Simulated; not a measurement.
# Thermodynamics of metal silicides: hull, first phase, silicon consumed, nucleation and stability against SiO2, step by step

A worked calculation. Computed by a small Python program that keeps every step. Command: `OMP_NUM_THREADS=1 python calculate.py 3027229 3027230 out.jsonl silphase walk`. One thread of a shared host (Intel(R) Xeon(R) Processor @ 2.30GHz), about 0.01 s of CPU time with the checks. Intermediate numbers are printed to about 5 digits and carried at full precision; extremes and crossings named in words are read from the listed rows.

Entropies of formation of the solids are neglected, so heats stand for free energies. Si fractions: M5Si3 0.3750, MSi 0.5000, MSi2 0.6667.

Inputs (values chosen for the exercise, of the order of those of titanium silicides for heats and volumes only):

| quantity | value | unit |
|---|---|---|
| heat of formation of M5Si3 | -71 | kJ/mol atoms |
| heat of formation of MSi | -63.4 | kJ/mol atoms |
| heat of formation of MSi2 | -43.2 | kJ/mol atoms |
| molar volume of M | 10.64 | cm^3/mol |
| molar volume of Si | 12.06 | cm^3/mol |
| Si fraction x_e at the lowest liquidus | 0.47 | - |
| metal thickness t | 17 | nm |
| silicon available t_Si | 61 | nm |
| change of interface energy gamma | 0.16 | J/m^2 |
| temperature T | 1125 | K |
| dG of SiO2 at 900 K per mole of O2 | -750 | kJ/mol |
| dG of the oxide of M at 900 K per mole of O2 | -765 | kJ/mol |

Phases: M5Si3, MSi, MSi2.

volumes of the three phases per mole of M (cm^3/mol): 14.8  18.2  25.7

resistivities of the three phases (microohm cm): 68  15  35

Constants: e = 1.602176634e-19 C; k_B = 8.617333262e-05 eV/K.

## Which phases are stable

A phase is stable if it lies below every straight line between a phase on its left and one on its right (M and Si at zero). Distance = its heat less the lowest such line, negative for a stable phase.

distance to the lowest tie line (kJ/mol atoms): M5Si3 -23.450, MSi -4.314, MSi2 -0.933

All three are stable.

## First phase

Effective heat of formation: at the interface the mixture has the Si fraction x_e; the limiting element scales the heat, H_eff = H x_e/x if x_e < x, H (1 - x_e)/(1 - x) otherwise. The rule names the most negative as the first phase; its restriction to congruently melting phases is left out here.

H_eff (kJ/mol atoms): M5Si3 -60.208, MSi -59.596, MSi2 -30.456

most negative H_eff = -60.208 kJ/mol atoms

The rule picks M5Si3, ahead of MSi by 0.6 kJ/mol. The rule is empirical and ignores nucleation barriers.

## Thickness, silicon consumed, volume change, sheet resistance

Per phase M_a Si_b, for ample silicon (not limited to t_Si): silicide thickness = t V/V_M; silicon consumed = t (b/a) V_Si/V_M; net volume change = V/(V_M + (b/a) V_Si) - 1; the top surface lies (silicide thickness - silicon consumed) above the old interface; sheet resistance = resistivity/thickness.

Films:

| phase | thickness (nm) | Si consumed (nm) | volume change (%) | top above old interface (nm) | sheet resistance (ohm) |
|---|---|---|---|---|---|
| M5Si3 | 23.647 | 11.561 | -17.207 | 12.085 | 28.757 |
| MSi | 29.079 | 19.269 | -19.824 | 9.810 | 5.158 |
| MSi2 | 41.062 | 38.538 | -26.064 | 2.524 | 8.524 |

silicon consumed by MSi = 19.269 nm

sheet resistance of MSi = 5.1584 ohm

For a given sheet resistance the silicon consumed goes as resistivity x (b/a)/V: M5Si3 2.76, MSi 0.824, MSi2 2.72. It is least for MSi, which matters on shallow junctions and thin silicon. All three reactions shrink the total volume.

## End state on a thin silicon layer

Overall Si fraction x0 = (t_Si/V_Si)/(t_Si/V_Si + t/V_M). In equilibrium the two stable phases that bracket x0 share the atoms by the lever rule.

overall Si fraction x0 = 0.75995

End state: MSi2 + Si

share of atoms in the Si-richer phase = 0.27984

## Nucleation of MSi2 from MSi and Si

Where free silicon remains, MSi + Si -> MSi2 gains dH = 3 H(MSi2) - 2 H(MSi) per mole of M; per volume dG = |dH|/V(MSi2); r* = 2 gamma/dG, W* = 16 pi gamma^3/(3 dG^2). For comparison the same with MSi forming from the elements, 2 |H(MSi)|/V(MSi).

dH of the reaction = -2.8 kJ/mol M

driving force = 0.10895 kJ/cm^3

critical radius = 2.9371 nm

barrier W* = 36.087 eV

W*/(k_B T) = 372.24

barrier for MSi from the elements = 0.0088248 eV

The barrier is 4100 times that of MSi from the elements, since little energy is left to gain: homogeneous nucleation is out of reach, and only sites that cut the interface energy (grain boundaries, triple junctions) can start it.

## Metal on SiO2

Per mole of O2: M + SiO2 -> oxide of M + (1/b) M_a Si_b has dG = G(oxide of M) - G(SiO2) + ((a + b)/b) H for each silicide; without silicide the last term is absent.

dG without silicide = -15 kJ/mol O2

dG with silicide (kJ/mol O2): M5Si3 -204.33, MSi -141.80, MSi2 -79.80

lowest dG = -204.33 kJ/mol O2

The metal reduces SiO2 even without forming a silicide.

## First phase against the interface composition

The formulas are those given above.

H_eff (kJ/mol atoms):

| x_e | M5Si3 | MSi | MSi2 | first phase |
|---|---|---|---|---|
| 0.10 | -18.933 | -12.680 | -6.480 | M5Si3 |
| 0.20 | -37.867 | -25.360 | -12.960 | M5Si3 |
| 0.30 | -56.800 | -38.040 | -19.440 | M5Si3 |
| 0.36 | -68.160 | -45.648 | -23.328 | M5Si3 |
| 0.42 | -65.888 | -53.256 | -27.216 | M5Si3 |
| 0.48 | -59.072 | -60.864 | -31.104 | MSi |
| 0.54 | -52.256 | -58.328 | -34.992 | MSi |
| 0.60 | -45.440 | -50.720 | -38.880 | MSi |
| 0.66 | -38.624 | -43.112 | -42.768 | MSi |
| 0.75 | -28.400 | -31.700 | -32.400 | MSi2 |

Each phase is a triangle with its apex at its own composition. In order of x_e the first phase is M5Si3, then MSi, then MSi2. On either side of all three the ranking is that of H/x (Si-poor) or H/(1 - x) (Si-rich).

Checks made by the program: conservation of silicon atoms (relative difference below 1e-10).
